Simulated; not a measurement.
Photoconductance decay in a wafer: bulk and surface recombination modes, and iron detection by pair splitting. Which input was changed? Computed by a small Python program. Command: `OMP_NUM_THREADS=1 python calculate.py 3113186 3113187 out.jsonl pcd which`. One thread of a shared host (Intel(R) Xeon(R) Processor @ 2.30GHz), about 0.2 s of CPU time with the checks.

Both faces of the wafer have the same S; injection is low and all coefficients are constant. x runs from -W/2 to W/2.

Inputs (values chosen for the exercise, modelled on p-type silicon):
```
quantity                                   value         unit
thickness W                                  150   micrometre
diffusivity D                               32.5       cm^2/s
bulk lifetime tau_b without iron             160  microsecond
surface recombination velocity S            1800         cm/s
iron density [Fe]                        4.3e+11       1/cm^3
electron cross section of Fe_i           8.9e-15         cm^2
effective electron cross section of FeB  3.6e-16         cm^2
thermal velocity v_th                    1.1e+07         cm/s
boron density N_A                        3.3e+15       1/cm^3
storage temperature T                        285            K
```

Constants: k_B = 8.617333262e-05 eV/K.

Method:
- Even modes cos(a x) obey b tan b = S W/(2 D) with b = a W/2, odd modes sin(a x) obey -b cot b = S W/(2 D); each decays at the rate 1/tau_b + D a^2.
- tau_eff is the decay time of the first mode. The surface time is 1/(D a^2) of that mode; shortcuts for it are W/(2 S), W^2/(pi^2 D) and their sum, whose error is sum/surface time - 1.
- Low-injection rates add: 1/tau = 1/tau_eff + v_th sigma [Fe], with sigma of FeB before and of Fe_i after the pairs are split; [Fe] = C (1/tau_after - 1/tau_before), C = 1/(v_th (sigma_i - sigma_FeB)); a 1 % change needs about [Fe] = 0.01 C/tau_eff. The value for FeB is an effective one that includes re-emission from its level.
- Association time tau_a = 5.7e5 (T/N_A) exp(0.66 eV/(k_B T)) s with T in K and N_A in 1/cm^3 (an empirical form); the unpaired share is exp(-t/tau_a).

Question. One of these inputs alone was changed, within the range given: bulk lifetime tau_b without iron (80 to 320); surface recombination velocity S (900 to 3600); iron density [Fe] (2.15e+11 to 8.6e+11); storage temperature T (270 to 335). Which one, and to what value?

Results:
```
run     drop of the lifetime (%)  lifetime after splitting (microsecond)  tau_a (min)
before                  15.62544                                3.868238     384.6979
after                   17.69134                                4.379674     384.6979
```

Answer.

Each candidate set to reproduce drop of the lifetime, and what it then gives:
```
candidate                                            range searched  value needed  lifetime after splitting (microsecond)  tau_a (min)
bulk lifetime tau_b without iron (microsecond)            80 to 320  out of reach                                       -            -
surface recombination velocity S (cm/s)                 900 to 3600          1510                                  4.3797       384.70
iron density [Fe] (1/cm^3)                      2.15e+11 to 8.6e+11      4.997e11                                  3.7688       384.70
storage temperature T (K)                                270 to 335     no effect                                       -            -
```

Only surface recombination velocity S fits every result: it went from 1800 to 1510 cm/s. The next best candidate, iron density [Fe], misses one result by 14 %.
